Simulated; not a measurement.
Sheet resistance and Hall data of a diffused or implanted layer. From one set of inputs to another, one input at a time. Computed by a small Python program. Command: `OMP_NUM_THREADS=1 python calculate.py 3015804 3015805 out.jsonl layer ladder`. One thread of a shared host (Intel(R) Xeon(R) Processor @ 2.30GHz), about 0.01 s of CPU time with the checks.

Carriers are taken equal to the net active doping down to the junction (full ionisation, which deep dopants in wide-gap hosts do not reach; no spill-over, no depletion), and the Hall factor is 1.

The inputs printed are set A. Set A is modelled on nitrogen in 4H-SiC; the values taken over come from a set modelled on boron in silicon. Inputs not listed in the table keep their values of set A, so the rows need not describe a real material.

Inputs (values chosen for the exercise, modelled on nitrogen in 4H-SiC): mu_min = 40.7 cm^2/(V s); mu_max = 974 cm^2/(V s); N_ref = 1.9e+17 1/cm^3; exponent alpha = 0.59; peak concentration N_0 = 7.1e+19 1/cm^3; length scale l = 90 nm; background doping N_B (opposite type) = 1.5e+14 1/cm^3.

Profile: Gaussian at the surface. Activation: complete.

Constants: e = 1.602176634e-19 C.

Method:
- N(x) = N_0 exp(-x^2/l^2), dose N_0 l sqrt(pi)/2, junction x_j = l sqrt(ln(N_0/N_B)).
- Mobility mu = mu_min + (mu_max - mu_min)/(1 + (N_t/N_ref)^alpha), N_t = active doping + N_B; carriers n = active doping - N_B, all dopants active.
- Integrals from x_0 (0 unless stated) to x_j by the midpoint rule on 400 even intervals: 1/R_s = e int n mu dx; sheet density n_s = int n dx; Hall sheet density (int n mu dx)^2/int n mu^2 dx; Hall mobility int n mu^2 dx/int n mu dx.
- Mean conductivity 1/(R_s x_j); mean mobility 1/(e n_s R_s).

Each row keeps all changes above it:
```
input moved                                        from       to  sheet resistance R_s (ohm)  junction depth x_j (nm)  mean conductivity 1/(R_s x_j) (S/cm)
set A                                                 -        -                       135.9                   325.34                                226.19
background doping N_B (opposite type) (1/cm^3)  1.5e+14  1.3e+16                       136.2                   264.02                                278.02
N_ref (1/cm^3)                                  1.9e+17  2.2e+17                       130.8                   264.02                                289.63
mu_max (cm^2/(V s))                                 974      473                       181.1                   264.02                                209.19
length scale l (nm)                                  90       74                       220.2                   217.08                                209.19
mu_min (cm^2/(V s))                                40.7     44.3                       208.5                   217.08                                220.97
peak concentration N_0 (1/cm^3)                 7.1e+19  1.3e+18                      4183.2                   158.80                                 15.05
```

Which inputs carry the difference?

Sheet resistance R_s goes from 136 to 4180, a factor 30.8 in all. The largest single move comes from peak concentration N_0 (a factor 20.1). Junction depth x_j goes from 325 to 159, a factor 0.488 in all. The largest single move comes from peak concentration N_0 (a factor 0.732). Mean conductivity 1/(R_s x_j) goes from 226 to 15.1, a factor 0.0666 in all. The largest single move comes from peak concentration N_0 (a factor 0.0681). The single moves hold for this order of the switches; the total does not depend on the order.

Extremes, crossings and ranges named in words are read from the listed rows.
